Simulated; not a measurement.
## Charge stability of a double quantum dot, constant-interaction model with a charge sensor: across the interdot transition

Capacitance matrix C = [[C1, -Cm], [-Cm, C2]], C1 = G1 + X1 + Cm + L1, C2 = G2 + X2 + Cm + L2. Gate charges n1 = (G1 V1 + X1 V2)/q, n2 = (X2 V1 + G2 V2)/q. The state (N1, N2) has U = (1/2) d^T E d with d = (N1 - n1, N2 - n2) and E = q^2 C^(-1). Leads at 0 V; no tunnel coupling, spin or level spacing. The sensor reads s1 <N1> + s2 <N2>.

The gate charges are n1 = 0.5000 + x, n2 = 0.5000 - x, a line through the middle of the (1,0)-(0,1) boundary. The detuning is U(0,1) - U(1,0); thermal means over all states within two electrons.

Inputs (values chosen for the exercise): gate 1 to dot 1 G1 = 1.9 aF; gate 2 to dot 2 G2 = 1.4 aF; gate 2 to dot 1 X1 = 0.063 aF; gate 1 to dot 2 X2 = 0.42 aF; between the dots Cm = 3.8 aF; dot 1 to leads and ground L1 = 9.9 aF; dot 2 to leads and ground L2 = 3.7 aF; sensor weight of dot 1 s1 = 0.83; sensor weight of dot 2 s2 = 0.32; temperature T = 5.9 K.

Constants: q = 1.602176634e-19 C, kB = 1.380649e-23 J/K, Vt = kB T/q. Results are converted to the units shown.

Across the interdot transition:

| x | detuning (meV) | <N1> | <N2> | sensor |
|---|---|---|---|---|
| -0.14 | -2.9642 | 0.0045717 | 0.99688 | 0.32280 |
| -0.11 | -2.3290 | 0.012543 | 0.98943 | 0.32703 |
| -0.072 | -1.5244 | 0.051112 | 0.95145 | 0.34689 |
| -0.036 | -0.7622 | 0.18633 | 0.81591 | 0.41574 |
| 0 | 0.0000 | 0.50000 | 0.50000 | 0.57500 |
| 0.036 | 0.7622 | 0.81367 | 0.18409 | 0.73426 |
| 0.072 | 1.5244 | 0.94889 | 0.048546 | 0.80311 |
| 0.11 | 2.3290 | 0.98746 | 0.010570 | 0.82297 |
| 0.14 | 2.9642 | 0.99543 | 0.0031199 | 0.82720 |

<N1> rises from 0.00457 to 0.995 while <N2> falls from 0.997 to 0.00312; their sum stays within 0.0026 of 1. The detuning moves by EC1 + EC2 - 2 ECm = 21.2 meV for each unit of x, and the step is a Fermi function of width kB T = 0.508 meV, which makes it a thermometer once the lever arms are known.

A small program, about 0.01 s, one thread, Intel Xeon 2.30GHz (shared host): `OMP_NUM_THREADS=1 python calculate.py 2470014 2470015 out.jsonl`
